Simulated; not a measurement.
Worked calculation: Schottky barriers and band offsets from neutrality levels. Values are carried at full precision from step to step, so a last printed digit may differ when a step is redone from the rounded ones.

Pinning factor S = 1/(1 + 0.1 (eps - 1)^2); depth of the neutrality level below vacuum PhiN = chi + Eg - EN. Barrier for electrons phi_n = S (WM - PhiN) + (PhiN - chi), for holes phi_p = Eg - phi_n; effective work function PhiN + S (WM - PhiN).

Constants: e^2/(4 pi eps0) = 14.39964547 eV angstrom.

Parameters, chosen for this exercise: Eg1 = 0.67 eV (gap of material 1, near Ge); chi1 = 3.92 eV (its electron affinity); eps1 = 16.02 (its optical dielectric constant); EN1 = 0.08 eV (its neutrality level above the valence top); WM = 4.69 eV (work function of a metal); Eg2 = 3.07 eV (gap of material 2, near TiO2); chi2 = 3.86 eV (its electron affinity); eps2 = 7.95 (its optical dielectric constant); EN2 = 2.07 eV (its neutrality level above the valence top); dl = 2.8 angstrom (width of the interface dipole layer); ei = 2 (its dielectric constant).

## Barrier of a metal contact

Compare with the Schottky-Mott value WM - chi (S = 1) and full pinning (S = 0).

S = 0.04244
PhiN = 4.5100 eV
phi_n = 0.598 eV
phi_p = 0.072 eV
phi_n for S = 1 and S = 0 (eV): 0.770  0.590

The barrier lies 4 % of the way from the pinned to the Schottky-Mott value.

## Band offsets of two materials

Offset of the conduction edges, dEc = Ec(2) - Ec(1) = (chi1 - PhiN1) - (chi2 - PhiN2) + S (PhiN1 - PhiN2), PhiN = chi + Eg - EN, S = 1/(1 + 0.1 (eps - 1)^2) of the material with the wider gap; dEv = Ev(1) - Ev(2) = Eg2 - Eg1 - dEc.

Compare with the affinity rule (S = 1) and aligned neutrality levels (S = 0).

PhiN1, PhiN2 (eV): 4.510  4.860

S = 0.1715
dEc = 0.350 eV
dEv = 2.050 eV
dEc for S = 1 and S = 0 (eV): 0.060  0.410

As a gate insulator on material 1, material 2 should offer 1 eV at each edge; it fails at the conduction edge (smaller barrier 0.35 eV, for electrons).

## The density of gap states that S implies

S and PhiN are those of material 1, from the metal contact. In the picture of a dipole layer, S = 1/(1 + 4 pi (e^2/4 pi eps0) D dl/ei) with D states per area and energy. The charge in the gap states is D (WM - PhiN) S electrons missing per area, and the dipole step is (1 - S)(WM - PhiN). 1 angstrom^-2 = 1e16 cm^-2.

D = 8.905e+14 1/(cm^2 eV)
electrons missing from the gap states (negative: in excess) = 6.80e+12 cm^-2
dipole step = 0.172 eV

A surface holds about 1e15 atoms per cm^2, so 0.7 % of an electron per atom makes this step.

## Checks

- Offset for S = 1 against the difference of the affinities (eV): both 0.060.

A small program: `OMP_NUM_THREADS=1 python calculate.py 1880402 1880403 out.jsonl`; about 0.01 s, one thread, shared Intel(R) Xeon(R) Processor @ 2.30GHz.

The run behind this needed under 0.01 s on one thread of Intel Xeon at 2.3 GHz. The host was shared with other jobs.
